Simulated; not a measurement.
Hydrogen passivation and dissociation of interface defects with a spread of activation energies: one step, computed by a small program. Command: `OMP_NUM_THREADS=1 python calculate.py 3021411 3021412 out.jsonl passivation walk`. One thread of a shared host (Intel(R) Xeon(R) Processor @ 2.30GHz), about 0.01 s of CPU time with the checks.

Active defects P react as P + H2 -> HP + H and HP -> P + H; released atomic hydrogen is removed. All defects start active. Activation energies are normally distributed, independently for the two reactions.

Task: A five-point average. a = k_f0 [H2] exp(-E_f/k_B T), b = k_d0 exp(-E_d/k_B T); the active share of one kind of site is b/(a + b) + (a/(a + b)) exp(-(a + b) t). Gauss-Hermite nodes for a unit normal variable, z = 0, +/-1.355626, +/-2.856970 with weights 0.533333, 0.222076, 0.011257; E_f + s_f z is varied at the mean E_d.

Inputs (values chosen for the exercise, close to those used for dangling bonds at Si/SiO2): mean passivation energy E_f = 1.62 eV; spread s_f = 0.073 eV; prefactor k_f0 = 4.4e-09 cm^3/s; mean dissociation energy E_d = 2.93 eV; prefactor k_d0 = 1e+13 1/s; dissolved hydrogen [H2] = 3.5e+16 cm^-3; anneal temperature T = 970 K; anneal time t = 110 s.

Ambient: hydrogen.

Constants: k_B = 8.617333262e-05 eV/K.

Give: Nodes; active share, five points.

Result:

Nodes:
```
z            weight  energy (eV)  rate (1/s)  active share
-2.856970  0.011257        1.411       7.148        0.0008
-1.355626  0.222076        1.521       1.926        0.0031
0.000000   0.533333        1.620       0.590        0.0100
1.355626   0.222076        1.719       0.180        0.0321
2.856970   0.011257        1.829       0.049        0.1117
```

active share, five points = 0.01443
